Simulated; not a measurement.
Worked calculation: thermodynamics of metal silicides: hull, first phase, silicon consumed, nucleation and stability against SiO2. Computed by a small Python program that keeps every step. Command: `OMP_NUM_THREADS=1 python calculate.py 3029307 3029308 out.jsonl silphase walk`. One thread of a shared host (Intel(R) Xeon(R) Processor @ 2.30GHz), about 0.01 s of CPU time with the checks. Intermediate numbers are printed to about 6 digits and carried at full precision; extremes and crossings named in words are read from the listed rows.

Entropies of formation of the solids are neglected, so heats stand for free energies. Si fractions: M5Si3 0.3750, MSi 0.5000, MSi2 0.6667.

Inputs (values chosen for the exercise, of the order of those of tungsten silicides for heats and volumes only): heat of formation of M5Si3 = -17.7 kJ/mol atoms; heat of formation of MSi = -15.2 kJ/mol atoms; heat of formation of MSi2 = -26.2 kJ/mol atoms; molar volume of M = 9.55 cm^3/mol; molar volume of Si = 12.06 cm^3/mol; Si fraction x_e at the lowest liquidus = 0.26; metal thickness t = 36 nm; silicon available t_Si = 28 nm; dG of SiO2 at 900 K per mole of O2 = -750 kJ/mol; dG of the oxide of M at 900 K per mole of O2 = -422 kJ/mol.

Phases: M5Si3, MSi, MSi2.

volumes of the three phases per mole of M (cm^3/mol): [13.9, 16.8, 24.8]

resistivities of the three phases (microohm cm): [46, 22, 30]

## Which phases are stable

A phase is stable if it lies below every straight line between a phase on its left and one on its right (M and Si at zero). Distance = its heat less the lowest such line, negative for a stable phase.

distance to the lowest tie line (kJ/mol atoms): M5Si3 -2.9625, MSi 6.1429, MSi2 -16.0667

Unstable against decomposition into neighbours: MSi.

## First phase

Effective heat of formation: at the interface the mixture has the Si fraction x_e; the limiting element scales the heat, H_eff = H x_e/x if x_e < x, H (1 - x_e)/(1 - x) otherwise. The rule names the most negative as the first phase; its restriction to congruently melting phases is left out here.

H_eff (kJ/mol atoms): M5Si3 -12.272, MSi -7.904, MSi2 -10.218

most negative H_eff = -12.272 kJ/mol atoms

The rule picks M5Si3, ahead of MSi2 by 2.1 kJ/mol; it is not the phase with the most negative heat itself. The rule is empirical and ignores nucleation barriers.

## Thickness, silicon consumed, volume change, sheet resistance

Per phase M_a Si_b, for ample silicon (not limited to t_Si): silicide thickness = t V/V_M; silicon consumed = t (b/a) V_Si/V_M; net volume change = V/(V_M + (b/a) V_Si) - 1; the top surface lies (silicide thickness - silicon consumed) above the old interface; sheet resistance = resistivity/thickness.

Films:
```
phase  thickness (nm)  Si consumed (nm)  volume change (%)  top above old interface (nm)  sheet resistance (ohm)
M5Si3         52.3979           27.2771           -17.1929                       25.1208                 8.77898
MSi           63.3298           45.4618           -22.2582                       17.8681                 3.47388
MSi2          93.4869           90.9236           -26.3439                        2.5634                 3.20901
```

silicon consumed by MSi = 45.4618 nm

sheet resistance of MSi = 3.47388 ohm

For a given sheet resistance the silicon consumed goes as resistivity x (b/a)/V: M5Si3 1.99, MSi 1.31, MSi2 2.42. It is least for MSi, which matters on shallow junctions and thin silicon. All three reactions shrink the total volume.

## End state on a thin silicon layer

Overall Si fraction x0 = (t_Si/V_Si)/(t_Si/V_Si + t/V_M). In equilibrium the two stable phases that bracket x0 share the atoms by the lever rule.

overall Si fraction x0 = 0.381151

End state: M5Si3 + MSi2

share of atoms in the Si-richer phase = 0.0210877

## Metal on SiO2

Per mole of O2: M + SiO2 -> oxide of M + (1/b) M_a Si_b has dG = G(oxide of M) - G(SiO2) + ((a + b)/b) H for each silicide; without silicide the last term is absent.

dG without silicide = 328 kJ/mol O2

dG with silicide (kJ/mol O2): M5Si3 280.8, MSi 297.6, MSi2 288.7

lowest dG = 280.8 kJ/mol O2

The metal is stable on SiO2 (a tie line joins them), which helps in self-aligned silicide steps; adhesion to the oxide is then often poor.

## First phase against the interface composition

The formulas are those given above.

H_eff (kJ/mol atoms):
```
x_e      M5Si3      MSi     MSi2  first phase
0.10   -4.7200   -3.040   -3.930        M5Si3
0.20   -9.4400   -6.080   -7.860        M5Si3
0.30  -14.1600   -9.120  -11.790        M5Si3
0.36  -16.9920  -10.944  -14.148        M5Si3
0.42  -16.4256  -12.768  -16.506         MSi2
0.48  -14.7264  -14.592  -18.864         MSi2
0.54  -13.0272  -13.984  -21.222         MSi2
0.60  -11.3280  -12.160  -23.580         MSi2
0.66   -9.6288  -10.336  -25.938         MSi2
0.75   -7.0800   -7.600  -19.650         MSi2
```

Each phase is a triangle with its apex at its own composition. In order of x_e the first phase is M5Si3, then MSi2. On either side of all three the ranking is that of H/x (Si-poor) or H/(1 - x) (Si-rich).

Checks made by the program: conservation of silicon atoms (relative difference below 1e-10).
